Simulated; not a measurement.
What moves the results: six-band k.p model of the valence band of a wurtzite crystal. A value that a table varies takes the place of the one given here.

At k = 0: E1 = D1c + D2c + Te + Le (pure HH); E2, E3 = Le + u +/- sqrt(u^2 + 2 D3c^2), u = (D1c - D2c + Te)/2, D1c = Dcr, D2c = D3c = Dso/3. The weight of LH in state 2 is fL = (E2 - Le)^2/((E2 - Le)^2 + 2 D3c^2). Relative strengths of transitions to the conduction band: for E perpendicular to c (TE) 1/2, fL/2, (1 - fL)/2; for E along c (TM) 0, 1 - fL, fL, with one momentum element for both directions.

Strain of a c-plane layer: exx = eyy = e_par, ezz = -2 (C13/C33) e_par; Le = D1 ezz + D2 (exx + eyy), Te = D3 ezz + D4 (exx + eyy).

Conduction edge: Ec = (top of the unstrained valence band) + Eg + (a1 + D1) ezz + (a2 + D2)(exx + eyy).
Constants: kB = 8.617333262e-05 eV/K.

Parameters, chosen for this exercise (near those of GaN; shifted at random, so the results belong to these values and not to a real crystal): Dcr = 0.0143 eV (crystal-field splitting); Dso = 0.0174 eV (spin-orbit splitting); Eg = 3.525 eV (direct gap at Gamma from the top of the unstrained valence band); a1 = -5.09 eV (gap potential along c); a2 = -11.75 eV (gap potential in the plane); D1 = -3.61 eV; D2 = 4.72 eV; D3 = 7.81 eV; D4 = -4.09 eV; C13 = 107 GPa; C33 = 416 GPa; T = 100 K (temperature); e_par = -0.006 (exx = eyy of a c-plane layer).

## Strain and the order of the valence edges

Edges from the unstrained top. Degree of polarisation (TE - TM)/(TE + TM), each state weighted by exp(E/kT) alone (equal densities of states).

Results:
```
e_par (%)  E1 (meV)  E2 (meV)  E3 (meV)     fL  lowest transition (eV)  polarisation
-2.00          18.0       6.7    -246.3  0.999                  3.6987         0.999
-1.50          13.5       2.3    -189.9  0.998                  3.6553         0.998
-1.00           9.0      -2.1    -133.6  0.996                  3.6118         0.997
-0.50           4.5      -6.1     -77.5  0.987                  3.5684         0.988
0.00            0.0      -6.6     -25.1  0.730                  3.5250         0.608
0.50           -4.5      37.6     -17.4  0.023                  3.4394        -0.968
1.00           -9.0      93.5     -21.2  0.005                  3.3357        -0.995
1.50          -13.5     149.7     -25.5  0.002                  3.2315        -0.998
2.00          -18.0     206.1     -29.9  0.001                  3.1272        -0.999
```

What does this show, and why?

E1 = E2 requires Dcr + Te = 0, which here falls at e_par = 0.12 %, inside the sweep: state 1 is on top for smaller e_par and state 2 beyond. The polarisation goes from +1.00 to -1.00 and changes sign between 0.00 and 0.50 %; the lowest transition moves by -143 meV per 1 % on average.

## Crystal field against spin-orbit coupling

No strain; Dcr is varied.

Results:
```
Dcr (meV)  Dcr/Dso  E1 (meV)  E2 (meV)  E3 (meV)  E1 - E2 (meV)  E1 - E3 (meV)     fL
-46.4        -2.67     -40.6       1.3     -53.5          -41.9           12.9  0.023
-23.2        -1.33     -17.4       2.2     -31.2          -19.6           13.8  0.065
-11.6        -0.67      -5.8       3.3     -20.7           -9.1           14.9  0.136
-5.8         -0.33       0.0       4.2     -15.8           -4.2           15.8  0.211
0.0           0.00       5.8       5.8     -11.6            0.0           17.4  0.333
5.8           0.33      11.6       8.2      -8.2            3.4           19.8  0.500
11.6          0.67      17.4      11.6      -5.8            5.8           23.2  0.667
23.2          1.33      29.0      20.7      -3.3            8.3           32.3  0.864
46.4          2.67      52.2      42.2      -1.6           10.0           53.8  0.964
```

How do the results move?

At Dcr = 0 the cubic pattern returns: E1 = E2, E3 lies Dso = 17.4 meV lower and fL = 0.333 (1/3). For large positive Dcr, E1 - E2 tends to 2 Dso/3 = 11.6 meV (last row 10.0) and state 2 turns LH-like; for negative Dcr state 2 rises to the top and turns CH-like (98 % in the first row). In every row the two splittings add up to Dcr + Dso and multiply to (2/3) Dcr Dso.

## What each parameter does

Splittings at k = 0 under the strain, fL and the lowest transition. Each row changes one parameter from the base and keeps the others.

Results:
```
case              E1 - E2 (meV)  E1 - E3 (meV)      fL  lowest transition (eV)
base                      10.78          94.10  0.9902                  3.5771
D1 = -2.888 eV            10.78          94.10  0.9902                  3.5771
D3 = 6.248 eV             10.73          89.33  0.9890                  3.5819
e_par = -0.0072           10.91         108.62  0.9929                  3.5875
C33 = 499.2 GPa           10.74          90.13  0.9892                  3.5837
D2 = 3.776 eV             10.78          94.10  0.9902                  3.5771
C13 = 85.6 GPa            10.73          89.33  0.9890                  3.5851
Dso = 0.02088 eV          12.73          95.63  0.9857                  3.5771
a1 = -6.108 eV            10.78          94.10  0.9902                  3.5740
```

What can be read from the table?

The largest shifts from the base row, up to three for each result and ties (the steps differ in size, so this ranks the rows, not the parameters). E1 - E2 (meV): Dso +1.95, e_par +0.12, D3 -0.05, C13 -0.05; unchanged at the printed digits by D1, D2 and a1. E1 - E3 (meV): e_par +14.52, D3 -4.77, C13 -4.77; unchanged at the printed digits by D1, D2 and a1. fL: Dso -0.0045, e_par +0.0027, D3 -0.0012, C13 -0.0012; unchanged at the printed digits by D1, D2 and a1. lowest transition (eV): e_par +0.0104, C13 +0.0080, C33 +0.0066; unchanged at the printed digits by D1, D2 and Dso. D1 and D2 shift all valence edges and the conduction edge alike, so they drop out of splittings and transitions.

A small program: `OMP_NUM_THREADS=1 python calculate.py 1051320 1051321 out.jsonl`; about 0.01 s, one thread, shared Intel(R) Xeon(R) Processor @ 2.30GHz.
